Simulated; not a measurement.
# From radius r back to time t

Model: diffusion-limited precipitation (Ham) of oxygen in silicon, with curvature and internal gettering. Computed by a small Python program. Command: `OMP_NUM_THREADS=1 python calculate.py 3012692 3012693 out.jsonl oxyprecip inv`. One thread of a shared host (Intel(R) Xeon(R) Processor @ 2.30GHz), about 0.03 s of CPU time with the checks.

N equal spheres grow from a supersaturated solution; each draws the steady flux of an isolated sphere, and the matrix concentration C falls as they grow.

Inputs (values chosen for the exercise, modelled on interstitial oxygen and iron in Czochralski silicon): oxygen concentration C0 = 7e+17 1/cm^3; solubility prefactor = 8.5e+22 1/cm^3; solubility energy = 1.52 eV; diffusion prefactor = 0.15 cm^2/s; diffusion energy = 2.53 eV; oxygen density in the precipitate C_p = 4.6e+22 1/cm^3; interface energy gamma = 0.33 J/m^2; precipitate density N = 2.1e+09 1/cm^3; starting radius r0 = 5.8 nm; temperature T = 1125 C.

Constants: k_B = 8.617333262e-05 eV/K; k_B = 1.380649e-23 J/K.

Method:
- C* and D are prefactor x exp(-energy/(k_B T)); S = C0/C*; capillary length l = 2 gamma/(C_p k_B T); critical radius r_c = l/ln S (strain ignored).
- Temperatures in kelvin are T(C) + 273.15.
- dr/dt = D (C - C* exp(l/r))/(C_p r), C = C0 - (4 pi/3) N C_p (r^3 - r0^3), integrated adaptively (tolerance 1e-10); oxygen precipitated = C0 - C, its share of the excess = (C0 - C)/(C0 - C*).

Question. A run gave the result below. Find the time t, known to lie between 1.4 and 2.6 h.

radius r = 33.02106 nm

Answer.

Each step takes the trial c = (a f_b - b f_a)/(f_b - f_a), f being the result less the target and a, b, c the logarithms of the listed values; c replaces end b, the old b replaces a if the sign of f changed, and otherwise f_a is halved.

Scan of the range:
```
time t (h)  radius r (nm)
1.40              32.1625
1.55              33.7724
1.72              35.5003
1.91              37.3259
2.12              39.2314
2.35              41.2006
2.60              43.2196
```

False position (Illinois rule, in the logarithm of the input) inside the bracket:
```
step    end a    end b    trial  radius r (nm)
1     1.40000  1.55000  1.47810        33.0114
2     1.55000  1.47810  1.47899        33.0210
3     1.55000  1.47899  1.47901        33.0212
4     1.47899  1.47901  1.47900        33.0211
```

Radius r rises at every point of a 13-point scan of the range (every second point is shown), so one value fits; it is bracketed by 1.40 and 1.55. Answer: time t = 1.479 h.
